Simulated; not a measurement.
Silicon, its oxide and volatile SiO: active and passive oxidation, oxide removal in vacuum and hydrogen: one step, computed by a small program.

Ideal gases, pure solids, standard pressure 1e5 Pa; N_Si = 49.9 atoms/nm^3, N_ox = 22.1 SiO2/nm^3, masses SiO 44.085 u and O2 31.998 u.

Question. SiO pressure over Si and SiO2. At the Si/SiO2 contact p_eq(SiO) = 1e5 Pa x exp[-(dH - T dS)/(2 R T)]. Free evaporation: flux = alpha p_eq/sqrt(2 pi M k_B T); two SiO remove one SiO2, so the oxide thins at flux/(2 N_ox).

Inputs (values chosen for the exercise, modelled on the Si-O-H system):

| quantity | value | unit |
|---|---|---|
| dH of Si + SiO2 -> 2 SiO(g) | 686.3 | kJ/mol |
| dS of Si + SiO2 -> 2 SiO(g) | 340 | J/(mol K) |
| temperature T | 1510 | K |
| oxide thickness d | 1.9 | nm |
| evaporation coefficient alpha of SiO | 0.0087 | - |

Constants: R = 8.314462618 J/(mol K); u = 1.6605390666e-27 kg; k_B = 1.380649e-23 J/K.

Give: p_eq(SiO); evaporation flux; thinning rate; time to remove the oxide in vacuum.

Answer.

p_eq(SiO) = 102.2 Pa

evaporation flux = 9082 1/(nm^2 s)

thinning rate = 205.5 nm/s

time to remove the oxide in vacuum = 0.009247 s

p_eq rises a decade for each 127 K. Caution: real oxides go by voids that nucleate and spread, which takes longer than uniform thinning.

Time and hardware: the run behind this took 0.01 s of wall time on one thread of Intel Xeon at 2.3 GHz. The host was shared with other jobs, which can slow a run.
